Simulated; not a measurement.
Charge stability of a double quantum dot, constant-interaction model with a charge sensor: two steps of the calculation.

Capacitance matrix C = [[C1, -Cm], [-Cm, C2]], C1 = G1 + X1 + Cm + L1, C2 = G2 + X2 + Cm + L2. Gate charges n1 = (G1 V1 + X1 V2)/q, n2 = (X2 V1 + G2 V2)/q. The state (N1, N2) has U = (1/2) d^T E d with d = (N1 - n1, N2 - n2) and E = q^2 C^(-1). Leads at 0 V; no tunnel coupling, spin or level spacing. The sensor reads s1 <N1> + s2 <N2>.

Parameters, values chosen for the exercise: gate 1 to dot 1 G1 = 5.4 aF; gate 2 to dot 2 G2 = 7.1 aF; gate 2 to dot 1 X1 = 0.76 aF; gate 1 to dot 2 X2 = 2 aF; between the dots Cm = 6.2 aF; dot 1 to leads and ground L1 = 26 aF; dot 2 to leads and ground L2 = 37 aF; sensor weight of dot 1 s1 = 0.8; sensor weight of dot 2 s2 = 0.3; temperature T = 1 K; voltage of gate 1 V1 = 47.3 mV; voltage of gate 2 V2 = -4.39 mV.

Constants: q = 1.602176634e-19 C, kB = 1.380649e-23 J/K, Vt = kB T/q. Results are converted to the units shown.

Question 1. Charging energies and lever arms. E = q^2 C^(-1) holds EC1, EC2 on the diagonal and ECm off it; the lever arms are A = C^(-1) [[G1, X1], [X2, G2]] (row: dot, column: gate).

Find: C; E; lever arms; gate charges.

Answer 1.

C (aF):

|  | 1 | 2 |
|---|---|---|
| 1 | 38.36 | -6.2 |
| 2 | -6.2 | 52.3 |

E (meV):

|  | 1 | 2 |
|---|---|---|
| 1 | 4.258 | 0.505 |
| 2 | 0.505 | 3.123 |

lever arms (eV/V):

|  | 1 | 2 |
|---|---|---|
| 1 | 0.1498 | 0.0426 |
| 2 | 0.0560 | 0.1408 |

gate charges: n1 1.573, n2 0.396

ECm is 13.8 % of the geometric mean of EC1 and EC2.

Question 2. Energies and occupation of the charge states. U for N1, N2 = 0, 1, 2; p is proportional to exp(-U/kB T), normalised over these nine states.

E (meV):

|  | 1 | 2 |
|---|---|---|
| 1 | 4.2582757 | 0.5048051 |
| 2 | 0.5048051 | 3.1232783 |

gate charges: n1 1.5733821, n2 0.3959052

Find: U; p; mean charges; sensor signal.

Answer 2.

| state | U (meV) | p |
|---|---|---|
| (0,0) | 5.8300 | 0.00000 |
| (0,1) | 5.3608 | 0.00000 |
| (0,2) | 8.0150 | 0.00000 |
| (1,0) | 1.0594 | 0.00260 |
| (1,1) | 1.0950 | 0.00172 |
| (1,2) | 4.2540 | 0.00000 |
| (2,0) | 0.5470 | 0.99380 |
| (2,1) | 1.0875 | 0.00188 |
| (2,2) | 4.7513 | 0.00000 |

mean charges: <N1> 1.9957, <N2> 0.0036
sensor signal = 1.5976

The ground state is (2,0), 0.512 meV (5.95 kB T) below (1,0).

Numbers from a small program (`OMP_NUM_THREADS=1 python calculate.py 2470047 2470048 out.jsonl`; about 0.01 s on one thread of a shared Intel Xeon 2.30GHz).
